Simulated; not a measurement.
Worked calculation: leakage currents through a thin dielectric. Computed by a small Python program that keeps every step. Command: `OMP_NUM_THREADS=1 python calculate.py 3019475 3019476 out.jsonl leak walk`. One thread of a shared host (Intel(R) Xeon(R) Processor @ 2.30GHz), about 0.02 s of CPU time with the checks. Intermediate numbers are printed to about 6 digits and carried at full precision; extremes and crossings named in words are read from the listed rows.

Electrons leave an electrode with Fermi energy E_F above its band bottom; barriers are counted from the Fermi level, and both electrodes are alike.

Inputs (values chosen for the exercise, modelled on Al2O3): barrier height phi_B = 2.68 eV; tunnelling mass m = 0.29 m_0; static permittivity k = 9.21; optical permittivity k_o = 3.03; trap depth phi_t = 1.5 eV; Poole-Frenkel prefactor sigma_0 = 4.7e-07 S/cm; thickness t = 1.3 nm; electrode Fermi energy E_F = 5.6 eV; electrode mass m_e = 0.5 m_0; voltage V = 0.38 V; temperature T = 300 K.

Stack: single layer.

Constants: m_0 = 9.1093837015e-31 kg; e = 1.602176634e-19 C; hbar = 1.054571817e-34 J s; k_B = 8.617333262e-05 eV/K; k_B = 1.380649e-23 J/K; eps_0 = 8.8541878128e-12 F/m; h = 6.62607015e-34 J s.

## Fields

Field F = V/t; equivalent oxide thickness 3.9 t/k.

field F = 2.92308 MV/cm

equivalent oxide thickness = 0.550489 nm

## Transmission at the Fermi level

WKB: a layer of mass m, field F and barrier b(x) = b_0 - e F x gives the exponent (4 sqrt(2 m)/(3 hbar e F)) [b_0^(3/2) - max(b_0 - e F t, 0)^(3/2)] for b_0 > 0; b_0 = barrier - (E - E_F); the transmission is D(E) = exp(-sum of exponents), without image force.

exponent of the dielectric = 11.3163

transmission D(E_F) = 1.21727e-05

At E_F the barrier of the dielectric is trapezoidal (direct tunnelling).

## Tunnel current

Tsu-Esaki: J = (e m_e k_B T/(2 pi^2 hbar^3)) int D(E) ln[(1 + exp((E_F - E)/k_B T))/(1 + exp((E_F - eV - E)/k_B T))] dE over the normal energy E (its change with the mass at an interface is neglected) from max(0, E_F - 3 eV) to E_F + largest barrier, by 100 Gauss-Legendre points in each part, split at E_F - 0.3 eV (if inside the range) and E_F + 8 k_B T. The mean energy weights E - E_F by the integrand.

tunnel current density = 12404.9 A/cm^2

mean energy of the current above E_F = -0.669680 eV

The current flows close to or below E_F.

## Thermal currents

Schottky emission J = A T^2 exp(-(phi_B - sqrt(e^3 F/(4 pi k_o eps_0)))/k_B T), A = 4 pi e m k_B^2/h^3 with the tunnelling mass; Poole-Frenkel J = sigma_0 F exp(-(phi_t - sqrt(e^3 F/(pi k_o eps_0)))/k_B T); both use the field F of the dielectric.

Schottky lowering = 0.372713 eV

Poole-Frenkel lowering = 0.745426 eV

Schottky current density = 5.44171e-33 A/cm^2

Poole-Frenkel current density = 2.89506e-13 A/cm^2

The Poole-Frenkel lowering is twice the Schottky one, because the charge of a trap is fixed while an image charge moves with the electron.

## Which mechanism rules?

The formulas are those given above.

Current densities (A/cm^2):
```
V (V)  F (MV/cm)  tunnelling     Schottky  Poole-Frenkel
0.076    0.58462      2417.4  1.88179e-36    6.92403e-21
0.130    1.00000      4143.1  1.36979e-35    6.27556e-19
0.190    1.46154      6076.6  7.97703e-35    3.11057e-17
0.270    2.07692      8694.9  5.65268e-34    2.21961e-15
0.320    2.46154     10362.8  1.66034e-33    2.26960e-14
0.380    2.92308     12404.9  5.44171e-33    2.89506e-13
0.460    3.53846     15211.3  2.30868e-32    6.30795e-12
0.570    4.38462     19265.1  1.38973e-31    2.83231e-10
```

The largest current is tunnelling from 0.0760 to 0.570 V. Over the table tunnelling grows by 0.9 decades, Schottky by 4.9 and Poole-Frenkel by 10.6. A plot of ln(J/F) against sqrt(F) for the Poole-Frenkel column has the slope 16.87 per sqrt(MV/cm), from which k_o follows; reading it as Schottky emission would give about k_o/4.

Checks made by the program: energy integral against adaptive quadrature (relative difference below 1e-10).
